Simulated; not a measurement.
Diffusion-limited precipitation (Ham) of oxygen in silicon, with curvature and internal gettering: one step, computed by a small program. Command: `OMP_NUM_THREADS=1 python calculate.py 3010353 3010354 out.jsonl oxyprecip walk`. One thread of a shared host (Intel(R) Xeon(R) Processor @ 2.30GHz), about 0.03 s of CPU time with the checks.

N equal spheres grow from a supersaturated solution; each draws the steady flux of an isolated sphere, and the matrix concentration C falls as they grow.

Question. Solubility, diffusivity and critical radius. C* and D are prefactor x exp(-energy/(k_B T)); S = C0/C*; capillary length l = 2 gamma/(C_p k_B T); critical radius r_c = l/ln S (strain ignored). Temperatures in kelvin are T(C) + 273.15.

Inputs (values chosen for the exercise, modelled on interstitial oxygen and iron in Czochralski silicon): oxygen concentration C0 = 7.6e+17 1/cm^3; solubility prefactor = 8e+22 1/cm^3; solubility energy = 1.51 eV; diffusion prefactor = 0.15 cm^2/s; diffusion energy = 2.55 eV; oxygen density in the precipitate C_p = 4.6e+22 1/cm^3; interface energy gamma = 0.38 J/m^2; temperature T = 1075 C.

Constants: k_B = 8.617333262e-05 eV/K; k_B = 1.380649e-23 J/K.

Give: solubility C*; diffusivity D; supersaturation S; capillary length l; critical radius r_c.

Answer.

solubility C* = 1.812e+17 1/cm^3

diffusivity D = 4.400e-11 cm^2/s

supersaturation S = 4.193

capillary length l = 0.8876 nm

critical radius r_c = 0.6192 nm
